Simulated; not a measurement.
Inside a calculation. Model: p-channel MOS with a buried SiGe layer: buried and surface channels.

Numbers from a small program (`OMP_NUM_THREADS=1 python calculate.py 2042023 2042024 out.jsonl`; about 0.03 s on one thread of a shared Intel Xeon 2.30GHz). Printed values are rounded.

Gate, insulator, undoped silicon cap (tc), undoped SiGe layer (tw), n-type body with full ionisation. One permittivity for all semiconductor layers. u is the upward band bending at the top of the SiGe layer, where the buried holes p2 sit as a sheet; the surface holes p1 sit at the insulator. Each sheet is one two-dimensional band: p = D Vt ln(1 + exp(eta)), D = m m0 q/(pi hbar^2). E0 = Eg - Vt ln(Nc/Nd) is the height of the Fermi level above the valence edge in the neutral body. Cox = eps0 eox/tox.

Parameters, values chosen for the exercise; band and dielectric values close to those of silicon: temperature T = 350 K; band gap Eg = 1.13 eV; relative permittivity eps_r = 11.7; conduction-band density of states at T Nc = 3.5e19 cm^-3; relative permittivity of the gate insulator (close to silicon dioxide) eox = 3.9; insulator thickness tox = 1.2 nm; donor density of the body below the channel Nd = 1e17 cm^-3; flat-band voltage Vfb = 0.8 V; germanium fraction of the buried layer x = 0.25; valence-band offset per unit of x kv = 0.72 eV; silicon cap thickness tc = 2.1 nm; thickness of the SiGe layer tw = 4.3 nm; density-of-states mass of holes at the surface m1 = 0.54 m0; density-of-states mass of holes in the SiGe m2 = 0.31 m0; hole mobility at the surface u1 = 100 cm^2/(V s); hole mobility in the SiGe u2 = 300 cm^2/(V s); quantisation energy, taken equal in both channels Eq = 0.03 eV; gate voltage Vg = -0.7 V.

Constants: q = 1.602176634e-19 C, kB = 1.380649e-23 J/K, hbar = 1.054571817e-34 J s, m0 = 9.1093837015e-31 kg, Vt = kB T/q, eps0 = 8.8541878128e-14 F/cm where lengths are in cm. Results are converted to the units shown.

Range of the model: Fixed quantisation energies and sheet charges are rough: real levels rise with the field, and thin caps let the two channels merge.

## Starting value

u = 0.8 V.

u at the start = 0.8 V

## Iteration 1: new u

Depletion below the SiGe: u - Vt = q Nd W^2/(2 eps0 eps_r) + q Nd W tw/(eps0 eps_r); N_dep = Nd W; eta2 = (u + kv x - Eq - E0)/Vt; us = u + q (N_dep + p2) tc/(eps0 eps_r); eta1 = (us - Eq - E0)/Vt; Vg = Vfb - us - q (N_dep + p1 + p2)/Cox. Newton step u(new) = u - (Vg(u) - Vg)/s, s = dVg/du by central differences over 1e-6 V.

W = 95.5689 nm
N_dep = 9.55689e11 cm^-2
p2 = 2.49813e12 cm^-2
us = 0.912175 V
p1 = 6.14484e11 cm^-2
Vg(u) = -0.338687 V
s = -9.71400
u after iteration 1 = 0.837195 V

## Iteration 2: new u

As before.

W = 97.9486 nm
N_dep = 9.79486e11 cm^-2
p2 = 5.48649e12 cm^-2
us = 1.04720 V
p1 = 1.51823e13 cm^-2
Vg(u) = -1.45252 V
s = -56.6903
u after iteration 2 = 0.823921 V

## Iteration 3: new u

As before.

W = 97.1058 nm
N_dep = 9.71058e11 cm^-2
p2 = 4.26452e12 cm^-2
us = 0.993964 V
p1 = 6.02162e12 cm^-2
Vg(u) = -0.820735 V
s = -36.7828
u after iteration 3 = 0.820639 V

## Course of the iteration

Stop when the step is below 1e-10 V, or after 40 iterations.

Course of the iteration:
```
iteration  u before the step (V)   step (V)
1                            0.8     0.0372
2                       0.837195    -0.0133
3                       0.823921   -3.28e-3
4                       0.820639   -3.08e-4
5                       0.820331   -2.66e-6
6                       0.820328  -1.98e-10
7                       0.820328          0
```

Converged in 7 iterations.

## Hole sheets and mean mobility

converged u = 0.820328 V

Depletion below the SiGe: u - Vt = q Nd W^2/(2 eps0 eps_r) + q Nd W tw/(eps0 eps_r); N_dep = Nd W; eta2 = (u + kv x - Eq - E0)/Vt; us = u + q (N_dep + p2) tc/(eps0 eps_r); eta1 = (us - Eq - E0)/Vt; Vg = Vfb - us - q (N_dep + p1 + p2)/Cox. Share p2/(p1 + p2); mean mobility (u1 p1 + u2 p2)/(p1 + p2); field in the cap q (N_dep + p2)/(eps0 eps_r).

p2 = 3.96165e12 cm^-2
p1 = 4.40084e12 cm^-2
share in the SiGe = 47.3740 %
mean mobility = 194.748 cm^2/(V s)
field in the cap = 0.762534 MV/cm
drop across the cap = 0.160132 V

The drop across the cap is 0.890 of the offset kv x = 0.180 eV, so the surface is the shallower well for holes.
